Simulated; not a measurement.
# From total forward current back to capture time tau_n

Model: trap-assisted generation and recombination current of an abrupt junction. Computed by a small Python program. Command: `OMP_NUM_THREADS=1 python calculate.py 3020184 3020185 out.jsonl junctionleak inv`. One thread of a shared host (Intel(R) Xeon(R) Processor @ 2.30GHz), about 0.05 s of CPU time with the checks.

Depletion approximation, flat quasi-Fermi levels across the depleted layer, long neutral regions with minority lifetimes tau_n and tau_p, full ionisation and Boltzmann statistics. Voltages in exponents stand for e V.

Inputs (values chosen for the exercise, with bands and screening modelled on InP): gap E_g = 1.35 eV; electron mass m_e = 0.0808 m_0; valleys M_c = 1; hole mass m_h = 0.588 m_0; dielectric constant eps = 12.7; acceptor density N_A = 5e+16 cm^-3; donor density N_D = 9.1e+18 cm^-3; capture time tau_p = 1.2e-06 s; trap level E_t - E_i = -0.049 eV; electron diffusion coefficient D_n = 27 cm^2/s; hole diffusion coefficient D_p = 9.2 cm^2/s; forward bias V = 0.68 V; temperature T = 350 K.

Field enhancement: none.

Constants: k_B = 8.617333262e-05 eV/K; m_0 = 9.1093837015e-31 kg; k_B = 1.380649e-23 J/K; h = 6.62607015e-34 J s; e = 1.602176634e-19 C; eps_0 = 8.8541878128e-12 F/m.

Method:
- N_c = 2 M_c (2 pi m_e k_B T/h^2)^(3/2) and N_v = 2 (2 pi m_h k_B T/h^2)^(3/2), masses in units of m_0.
- n_i = sqrt(N_c N_v) exp(-E_g/2 k_B T); V_bi = (k_B T/e) ln(N_A N_D/n_i^2); diffusion saturation current J_d0 = e n_i^2 [sqrt(D_n/tau_n)/N_A + sqrt(D_p/tau_p)/N_D].
- W = sqrt(2 eps eps_0 (V_bi - V)(1/N_A + 1/N_D)/e), x_p = W N_D/(N_A + N_D), x_n = W - x_p, peak field F_m = 2 (V_bi - V)/W; reverse bias means V = -V_r.
- Potential from the p edge: phi = (V_bi - V) x^2/(x_p W) on the p side and (V_bi - V)[1 - (W - x)^2/(x_n W)] on the n side; p = N_A exp(-phi/k_B T), n = n_i^2 exp(V/k_B T)/p; U = (n p - n_i^2)/[tau_p (n + n_i exp(dE/k_B T)) + tau_n (p + n_i exp(-dE/k_B T))], dE = E_t - E_i, n1 = n_i exp(dE/k_B T), p1 = n_i exp(-dE/k_B T); J_t = e int U dx by the trapezoid rule on 400 intervals on each side.
- Total J = J_t + J_d0 (exp(V/k_B T) - 1); ideality n = (e/k_B T) dV/d ln J, central difference of 1 mV.

Task: A run gave the result below. Find the capture time tau_n, known to lie between 6e-09 and 1.5e-08 s.

total forward current = 0.000468629 A/cm^2

Result:

Each step takes the trial c = (a f_b - b f_a)/(f_b - f_a), f being the result less the target and a, b, c the logarithms of the listed values; c replaces end b, the old b replaces a if the sign of f changed, and otherwise f_a is halved.

Scan of the range:
```
capture time tau_n (s)  total forward current (A/cm^2)
6.00e-09                                   6.08028e-04
6.99e-09                                   5.62318e-04
8.14e-09                                   5.20178e-04
9.49e-09                                   4.80938e-04
1.11e-08                                   4.43939e-04
1.29e-08                                   4.11150e-04
1.50e-08                                   3.80694e-04
```

False position (Illinois rule, in the logarithm of the input) inside the bracket:
```
step        end a        end b        trial  total forward current (A/cm^2)
1     9.49000e-09  1.11000e-08  9.99789e-09                     4.68296e-04
2     9.49000e-09  9.99789e-09  9.97120e-09                     4.68936e-04
3     9.99789e-09  9.97120e-09  9.98401e-09                     4.68629e-04
4     9.97120e-09  9.98401e-09  9.98400e-09                     4.68629e-04
```

Total forward current falls at every point of a 13-point scan of the range (every second point is shown), so one value fits; it is bracketed by 9.49e-9 and 1.11e-8. Answer: capture time tau_n = 9.984e-9 s.

Caution: one side is doped near or above its effective density of states, so Boltzmann statistics understate V_bi.
